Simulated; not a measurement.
Worked calculation: sublimation growth of silicon carbide: vapour species, transport through an inert gas, growth rate and heat balance. Computed by a small Python program that keeps every step. Command: `OMP_NUM_THREADS=1 python calculate.py 3121584 3121585 out.jsonl pvt walk`. One thread of a shared host (Intel(R) Xeon(R) Processor @ 2.30GHz), about 0.01 s of CPU time with the checks. Intermediate numbers are printed to about 5 digits and carried at full precision; extremes and crossings named in words are read from the listed rows.

One-dimensional transport from source to seed; both surfaces are in equilibrium with SiC and carbon. Silicon is in excess in the vapour, so the carbon flux sets the growth. Molar volume of SiC 12.47 cm^3/mol; masses 28.09, 68.18 and 52.11 g/mol for Si, Si2C and SiC2.

Inputs (values chosen for the exercise, of the order of those over SiC in contact with graphite):
```
quantity                             value      unit
A(Si)                                12.82         -
B(Si)                                27550         K
A(Si2C)                              14.94         -
B(Si2C)                              34210         K
A(SiC2)                              15.16         -
B(SiC2)                              34120         K
seed temperature T                    2500         K
source less seed temperature            96         K
gap L                                    4        cm
inert gas pressure p                   700        Pa
diffusivity at 273 K and 1e5 Pa       0.16    cm^2/s
temperature exponent of D              1.8         -
sticking coefficient alpha            0.27         -
thermal conductivity of the crystal   0.23  W/(cm K)
heat released per mole of SiC          593    kJ/mol
boule length                           3.2        cm
```

Constants: k_B = 1.380649e-23 J/K; u = 1.6605390666e-27 kg; N_A = 6.02214076e+23 1/mol.

## Vapour at seed and source

log10(p_i/Pa) = A_i - B_i/T. Si/C = (p_Si + 2 p_Si2C + p_SiC2)/(p_Si2C + 2 p_SiC2); the carbon carried is p_Si2C + 2 p_SiC2.

pressures at the seed (Pa): Si 63.096, Si2C 18.030, SiC2 32.509

pressures at the source (Pa): Si 161.26, Si2C 57.81, SiC2 103.92

Si/C in the vapour at the seed = 1.5854

total at the source = 322.99 Pa

ratio of carbon carried, source over seed = 3.1988

Si is the main species at the seed. Caution: the vapour is not dilute in the inert gas, so convective (Stefan) flow, left out here, raises the flux.

## Transport and growth rate

D = D0 (T_m/273)^n (1e5/p) at the mean temperature T_m. Flux of species i: J_i = (p_source - p_seed)/(R_d + R_i), R_d = k_B T_m L/D, R_i = 2 sqrt(2 pi m_i k_B T_m)/alpha for the two surfaces. Growth rate = (J_Si2C + 2 J_SiC2) V_m/N_A. Excess silicon = (J_Si + 2 J_Si2C + J_SiC2)/(J_Si2C + 2 J_SiC2) - 1.

D = 1273.8 cm^2/s

R_d/R_i for SiC2 = 10.784

fluxes (1/(cm^2 s)): Si 8.3192e+17, Si2C 3.2559e+17, SiC2 5.9157e+17

growth rate = 1.1247 mm/h

excess silicon per SiC grown = 0.37511

time for the boule at this rate = 28.453 h

Diffusion through the gas limits the rate. These fluxes carry 0.38 silicon atoms per SiC beyond what growth needs; they must escape or react with the walls, and the source is left rich in carbon.

## Self-heating of the growth face

The heat of growth q = rate x heat/V_m must flow back through the boule and raises its face by q h/k. With the back of the boule held at T, the face sits at T + x where x = q(T + x, dT - x) h/k; other heat flows are left out.

heat of growth at the first rate = 1.4856 W/cm^2

rise of the face x = 18.301 K

rate with self-heating = 0.99581 mm/h

loss of rate = 11.458 %

## Pressure as the throttle

The formulas are those given above.

Against the inert gas pressure:
```
p (Pa)  D (cm^2/s)  R_d/R_i for SiC2  rate (mm/h)
10      8.9163e+04        1.5405e-01   1.1236e+01
30      2.9721e+04        4.6216e-01   8.9105e+00
100     8.9163e+03        1.5405e+00   5.1693e+00
300     2.9721e+03        4.6216e+00   2.3509e+00
1000    8.9163e+02        1.5405e+01   8.0843e-01
3000    2.9721e+02        4.6216e+01   2.8124e-01
10000   8.9163e+01        1.5405e+02   8.5681e-02
30000   2.9721e+01        4.6216e+02   2.8687e-02
80000   1.1145e+01        1.2324e+03   1.0773e-02
```

The exponent d ln(rate)/d ln p is -0.21 between the first rows and -1.00 between the last; R_d equals R_i at p = 65 Pa. At 8e4 Pa the rate is 0.013 of that at 1000 Pa, which is why a high pressure can hold growth back during heat-up. Rows with p below a few times 320 Pa, the vapour pressure of the source, are outside the dilute model.

Checks made by the program: small-dT limit of the rate against the derivative of the pressures (relative difference 6e-06).
